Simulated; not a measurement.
Sublimation growth of silicon carbide: vapour species, transport through an inert gas, growth rate and heat balance: one step, computed by a small program.

One-dimensional transport from source to seed; both surfaces are in equilibrium with SiC and carbon. Silicon is in excess in the vapour, so the carbon flux sets the growth. Molar volume of SiC 12.47 cm^3/mol; masses 28.09, 68.18 and 52.11 g/mol for Si, Si2C and SiC2.

Problem. Transport and growth rate. log10(p_i/Pa) = A_i - B_i/T. D = D0 (T_m/273)^n (1e5/p) at the mean temperature T_m. Flux of species i: J_i = (p_source - p_seed)/(R_d + R_i), R_d = k_B T_m L/D, R_i = 2 sqrt(2 pi m_i k_B T_m)/alpha for the two surfaces. Growth rate = (J_Si2C + 2 J_SiC2) V_m/N_A. Excess silicon = (J_Si + 2 J_Si2C + J_SiC2)/(J_Si2C + 2 J_SiC2) - 1.

Inputs (values chosen for the exercise, of the order of those over SiC in contact with graphite):

| quantity | value | unit |
|---|---|---|
| A(Si) | 12.83 | - |
| B(Si) | 27490 | K |
| A(Si2C) | 14.89 | - |
| B(Si2C) | 34160 | K |
| A(SiC2) | 15.09 | - |
| B(SiC2) | 34120 | K |
| seed temperature T | 2250 | K |
| source less seed temperature | 44 | K |
| gap L | 1.1 | cm |
| inert gas pressure p | 260 | Pa |
| diffusivity at 273 K and 1e5 Pa | 0.11 | cm^2/s |
| temperature exponent of D | 1.64 | - |
| sticking coefficient alpha | 1 | - |
| boule length | 2.3 | cm |

Constants: k_B = 1.380649e-23 J/K; u = 1.6605390666e-27 kg; N_A = 6.02214076e+23 1/mol.

Give: D; R_d/R_i for SiC2; fluxes; growth rate; excess silicon per SiC grown; time for the boule at this rate.

Solution.

D = 1367 cm^2/s

R_d/R_i for SiC2 = 9.667

fluxes (1/(cm^2 s)): Si 1.078e+17, Si2C 1.726e+16, SiC2 2.884e+16

growth rate = 0.05586 mm/h

excess silicon per SiC grown = 1.284

time for the boule at this rate = 411.7 h

Diffusion through the gas limits the rate. These fluxes carry 1.3 silicon atoms per SiC beyond what growth needs; they must escape or react with the walls, and the source is left rich in carbon.
